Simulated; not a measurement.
Six-band Luttinger-Kohn model with strain, step by step. Values are carried at full precision from step to step, so a last printed digit may differ when a step is redone from the rounded ones.

Constants: hbar^2/2m0 = 3.80998211 eV angstrom^2.

Values chosen for the exercise (near those of InP; the results hold for these values, not for the real material):
- C11 = 103.2 GPa
- C12 = 57.2 GPa
- C44 = 46.9 GPa
- load = biaxial (001) (kind of stress)
- X = -1.53 GPa (stress)
- Dso = 0.105 eV (spin-orbit splitting)
- g1 = 5.11 (Luttinger gamma1)
- g2 = 1.61 (gamma2)
- g3 = 2.11 (gamma3)
- av = 0.6 eV (valence hydrostatic potential)
- b = -1.97 eV (tetragonal shear potential)
- d = -4.98 eV (trigonal shear potential)
- k = (0.033, 0.011, 0) 1/angstrom (wave vector)
- kmax = 0.1 1/angstrom (end of the path)

## Strain from a biaxial (001) stress

s11 = (C11 + C12)/((C11 - C12)(C11 + 2 C12)), s12 = -C12/((C11 - C12)(C11 + 2 C12)), s44 = 1/C44; exx = s11 sxx + s12 (syy + szz) and cyclic, exy = s44 sxy/2; tension is positive. A uniaxial stress X along the unit vector n is s_ij = X n_i n_j. Here sxx = syy = X, all else zero.

s11, s12, s44 (1/TPa): 16.0246  -5.7145  21.3220

strain tensor:
```
           x          y         z
x  -0.015774   0.000000  0.000000
y   0.000000  -0.015774  0.000000
z   0.000000   0.000000  0.017486
```

The volume changes by -1.406 %; there is no shear in the cubic axes, so d does not enter.

## The terms P, Q, R, S at one k

P = c g1 k^2 - av tr(e); Q = c g2 (kx^2 + ky^2 - 2 kz^2) - (b/2)(exx + eyy - 2 ezz); R = c sqrt3 [-g2 (kx^2 - ky^2) + 2i g3 kx ky] + (sqrt3/2) b (exx - eyy) - i d exy; S = 2 c sqrt3 g3 (kx - i ky) kz - d (exz - i eyz); c = hbar^2/2m0, e the strain tensor (not engineering shear).

Form the four terms.

Terms (eV):

| term | from k | from strain |
|---|---|---|
| P | 0.02356 | 0.00844 |
| Q | 0.00742 | -0.06552 |
| R | -0.01028+0.01011i | 0.00000 |
| S | 0.00000 | 0.00000 |

## The Hamiltonian

Six-band Luttinger-Kohn model in the basis |3/2,3/2>, |3/2,1/2>, |3/2,-1/2>, |3/2,-3/2>, |1/2,1/2>, |1/2,-1/2>, electron energies, zero at the top of the unstrained valence band. H = -[rows: (P+Q, -S, R, 0, -S/r2, r2 R); (-S*, P-Q, 0, R, -r2 Q, r32 S); (R*, 0, P-Q, S, r32 S*, r2 Q); (0, R*, S*, P+Q, -r2 R*, -S*/r2); (-S*/r2, -r2 Q, r32 S, -r2 R, P+Dso, 0); (r2 R*, r32 S*, r2 Q, -S/r2, 0, P+Dso)], r2 = sqrt(2), r32 = sqrt(3/2). Levels are twofold.

Each term is the sum of its two parts.

H(k) (eV), lower triangle (Hermitian):
```
                 3/2,3/2         3/2,1/2  3/2,-1/2         3/2,-3/2  1/2,1/2  1/2,-1/2
3/2,3/2           0.0261
3/2,1/2                0         -0.0901
3/2,-1/2  0.0103+0.0101i               0   -0.0901
3/2,-3/2               0  0.0103+0.0101i         0           0.0261
1/2,1/2                0         -0.0822         0  -0.0145+0.0143i  -0.1370
1/2,-1/2  0.0145+0.0143i               0    0.0822                0        0   -0.1370
```

## Levels and their make-up

Diagonalise H. The weights add +m and -m and are averaged over each pair; m is taken along z.

levels from the top, each twofold (eV): 0.0353  -0.0370  -0.1993

weights:
```
               top  second  third
|3/2,+-3/2>  0.876   0.123  0.001
|3/2,+-1/2>  0.069   0.573  0.358
|1/2,+-1/2>  0.056   0.303  0.641
```

The top pair is 88 % |3/2,+-3/2>, the second pair is 57 % |3/2,+-1/2> and the third pair is 64 % |1/2,+-1/2>.

## Band edges at k = 0
Diagonalise H at k = 0. The weights add +m and -m (m along z) and are averaged over each pair.

edges from the top (eV): 0.0571  0.0010  -0.1884

weights at k = 0:
```
               top  second  third
|3/2,+-3/2>  1.000   0.000  0.000
|3/2,+-1/2>  0.000   0.604  0.396
|1/2,+-1/2>  0.000   0.396  0.604
```

The stress splits the top two pairs by 56.0 meV, 2.17 times kT at 300 K (25.85 meV); the third lies 245.5 meV below the top, against Dso = 105 meV without stress.

## The edges in closed form

With R = S = 0: P = -av tr(e), Q = -(b/2)(exx + eyy - 2 ezz), W = sqrt(Dso^2 + 2 Dso Q + 9 Q^2); E(HH) = -P - Q, E(LH) and E(SO) = -P + (Q - Dso +/- W)/2. Without the coupling to the split-off band E(LH) = -P + Q.

P = 0.00844 eV
Q = -0.06552 eV
W = 0.18949 eV

E(HH), E(LH), E(SO) (eV): 0.0571  0.0010  -0.1884

E(LH) without the coupling = -0.0740 eV

The heavy-hole edge is on top. The coupling raises the light-hole edge by 75.0 meV; to lowest order it is 2 Q^2/Dso = 81.8 meV, with |Q|/Dso = 0.62.

## Polarisation of the edge transitions

In the basis X, Y, Z times spin, H(k = 0) has -Dso/3 + l exx + m (eyy + ezz) on the diagonal (cyclic) and n exy off it, l = av + 2 b, m = av - b, n = sqrt(3) d. Spin-orbit term (Dso/3) L.sigma on X, Y, Z with (L_k)_ij = -i epsilon_kij: <X+|H|Y+> = -i Dso/3, <X+|H|Z-> = Dso/3, <Y+|H|Z-> = -i Dso/3, <Z+|H|X-> = -Dso/3, <Z+|H|Y-> = i Dso/3, <X-|H|Y-> = i Dso/3, and their conjugates; + and - are the spin along z. The strength of a transition to an s-like conduction level for light polarised along the unit vector u is the weight of the orbital ux X + uy Y + uz Z in the valence state, summed over spin and averaged over the pair.

strain block of X, Y, Z (eV), lower triangle:
```
         X        Y         Z
X  0.05709
Y        0  0.05709
Z        0        0  -0.13949
```

Relative strengths:

| polarisation | top | second | third |
|---|---|---|---|
| [100] | 0.500 | 0.463 | 0.037 |
| [010] | 0.500 | 0.463 | 0.037 |
| [001] | 0.000 | 0.074 | 0.926 |
| [110] | 0.500 | 0.463 | 0.037 |
| [1-10] | 0.500 | 0.463 | 0.037 |
| [111] | 0.333 | 0.333 | 0.333 |

The top pair is strongest for light along [100], [010], [110] and [1-10] (0.500) and weakest along [001] (0.000); without strain every direction has 1/3 on average over the fourfold top. For each polarisation the three pairs add up to 1.

## Hole masses at the edges

Curvature at k = 0: m/m0 = -2 c h^2/(E(h u) + E(-h u) - 2 E(0)) with h = 0.0002 1/angstrom along the unit vector u.

Hole masses (m0):

| direction | top | second | third |
|---|---|---|---|
| [110] | 0.149 | 0.157 | 0.445 |
| [1-10] | 0.149 | 0.157 | 0.445 |
| [100] | 0.149 | 0.157 | 0.445 |
| [001] | 0.529 | 0.384 | 0.092 |

Of the directions listed, the top pair is lightest along [110], [1-10] and [100] (0.149) and heaviest along [001] (0.529). These masses hold only for hole energies well below the splitting of 56 meV.

## Bands along [100] and [001]

Six points from 0 to kmax in each direction.

Levels (eV):

| direction | \|k\| (1/angstrom) | top | second | third | top, no stress | second, no stress |
|---|---|---|---|---|---|---|
| [100] | 0.000 | 0.0571 | 0.0010 | -0.1884 | 0.0000 | 0.0000 |
| [100] | 0.020 | 0.0477 | -0.0095 | -0.1919 | -0.0029 | -0.0122 |
| [100] | 0.040 | 0.0284 | -0.0492 | -0.2029 | -0.0115 | -0.0425 |
| [100] | 0.060 | 0.0082 | -0.1232 | -0.2256 | -0.0259 | -0.0752 |
| [100] | 0.080 | -0.0145 | -0.2008 | -0.2888 | -0.0461 | -0.1045 |
| [100] | 0.100 | -0.0417 | -0.2434 | -0.4293 | -0.0720 | -0.1348 |
| [001] | 0.000 | 0.0571 | 0.0010 | -0.1884 | 0.0000 | 0.0000 |
| [001] | 0.020 | 0.0542 | -0.0028 | -0.2050 | -0.0029 | -0.0122 |
| [001] | 0.040 | 0.0456 | -0.0138 | -0.2555 | -0.0115 | -0.0425 |
| [001] | 0.060 | 0.0312 | -0.0307 | -0.3410 | -0.0259 | -0.0752 |
| [001] | 0.080 | 0.0110 | -0.0529 | -0.4622 | -0.0461 | -0.1045 |
| [001] | 0.100 | -0.0149 | -0.0803 | -0.6191 | -0.0720 | -0.1348 |

## Checks

- Levels against the same model in the basis X, Y, Z times spin: they agree to 1e-10 or better.
- Closed-form edges against the diagonalisation: they agree to 1e-10 or better.

(a small program, `OMP_NUM_THREADS=1 python calculate.py 1081361 1081362 out.jsonl`, Intel(R) Xeon(R) Processor @ 2.30GHz, 1 thread, shared host, about 0.07 s.)
